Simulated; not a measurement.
# Changing the insulator thickness t_ox

Model: MOS capacitor with interface traps: C-V stretch-out, conductance peak and subthreshold swing. Computed by a small Python program. Command: `OMP_NUM_THREADS=1 python calculate.py 3007188 3007189 out.jsonl mostraps sweep`. One thread of a shared host (Intel(R) Xeon(R) Processor @ 2.30GHz), about 0.01 s of CPU time with the checks.

Energies at the interface are counted from the valence band. psi > 0 means bending towards depletion, so the surface potential is +psi. Boltzmann statistics, full ionisation, no quantum confinement. Traps are neutral when filled up to E_n, with a sharp (zero-temperature) occupation.

Inputs (values chosen for the exercise, modelled on germanium, with an insulator like SiO2):
```
quantity                              value         unit
gap E_g                               0.666           eV
electron mass m_e                     0.214          m_0
valleys M_c                               4            -
hole mass m_h                         0.351          m_0
dielectric constant eps_s              16.8            -
doping N                            2.3e+17        cm^-3
insulator constant eps_ox              3.94            -
work-function difference phi_ms       -0.11            V
fixed charge N_f                    2.2e+10        cm^-2
trap density D_0                    6.8e+11  cm^-2 eV^-1
neutrality level E_n                  0.305           eV
band bending towards depletion psi     0.32            V
temperature T                           300            K
edge density D_1                    2.2e+13  cm^-2 eV^-1
tail width w                           0.15           eV
```

Substrate: p-type. Trap spectrum: U-shaped.

Constants: m_0 = 9.1093837015e-31 kg; k_B = 1.380649e-23 J/K; h = 6.62607015e-34 J s; k_B = 8.617333262e-05 eV/K; eps_0 = 8.8541878128e-12 F/m; e = 1.602176634e-19 C.

Method:
- N_c = 2 M_c (2 pi m_e k_B T/h^2)^(3/2) and N_v = 2 (2 pi m_h k_B T/h^2)^(3/2), masses in units of m_0.
- n_i = sqrt(N_c N_v) exp(-E_g/2 k_B T); E_F = k_B T ln(N_v/N); phi_B = (k_B T/e) ln(N/n_i); L_D = sqrt(eps_s eps_0 k_B T/(e^2 N)); C_ox = eps_ox eps_0/t_ox.
- With u = psi/k_B T and r = (n_i/N)^2: F = sqrt(exp(-u) + u - 1 + r (exp(u) - u - 1)); Q_s = -sign(u) sqrt(2) eps_s eps_0 (k_B T/e) F/L_D; C_s = (eps_s eps_0/(sqrt(2) L_D)) |1 - exp(-u) + r (exp(u) - 1)|/F; at high frequency, below strong inversion, the terms in r are dropped.
- D(E) = D_0 + D_1 [exp(-E/w) + exp(-(E_g - E)/w)].
- E_F at the interface is E_s = E_F + psi; Q_it = -e int from E_n to E_s of D(E) dE; C_it = e D(E_s) (per volt); V_G = phi_ms + psi - (Q_s + Q_it + e N_f)/C_ox.
- C_LF = [1/C_ox + 1/(C_s + C_it)]^-1; C_HF = [1/C_ox + 1/C_s(HF)]^-1; high-low estimate D = [(1/C_LF - 1/C_ox)^-1 - (1/C_HF - 1/C_ox)^-1]/e; stretch-out |dV_G/d psi| = 1 + (C_s + C_it)/C_ox; swing factor at this bending (the subthreshold swing when psi lies between phi_B and 2 phi_B) S = ln(10) (k_B T/e)(1 + (C_s(HF) + C_it)/C_ox).

One run for each value:
```
insulator thickness t_ox (nm)  swing factor S (mV/decade)  C_HF (microF/cm^2)  stretch-out  gate voltage V_G (V)
1.5                                                  91.8             0.26983        1.542                0.3225
2.7                                                 117.5             0.24691        1.975                0.4125
5.0                                                 167.0             0.21234        2.805                0.5850
17.0                                                424.8             0.12271        7.138                1.4851
30.0                                                704.1             0.08421       11.832                2.4602
55.0                                               1241.2             0.05252       20.859                4.3354
100.0                                              2208.1             0.03131       37.107                7.7108
```

Give the missing row, insulator thickness t_ox (nm) = 9.1.

Computed row:
```
insulator thickness t_ox (nm)  swing factor S (mV/decade)  C_HF (microF/cm^2)  stretch-out  gate voltage V_G (V)
9.1                                                 255.0             0.16994        4.286                0.8926
```

Interpolating between the two neighbouring rows (the first column on a logarithmic scale, the others too where they are positive) misses most in C_HF (microF/cm^2), by 4.5 %. Over the rows, swing factor S (mV/decade) rises from 91.8 to 2210 (exponent d ln y / d ln x 0.42 between the first rows and 0.96 between the last); C_HF (microF/cm^2) falls from 0.270 to 0.0313 (exponent d ln y / d ln x -0.15 between the first rows and -0.87 between the last); stretch-out rises from 1.54 to 37.1 (exponent d ln y / d ln x 0.42 between the first rows and 0.96 between the last). A thinner insulator raises C_ox, so the same traps and the same depletion layer cost less gate voltage.
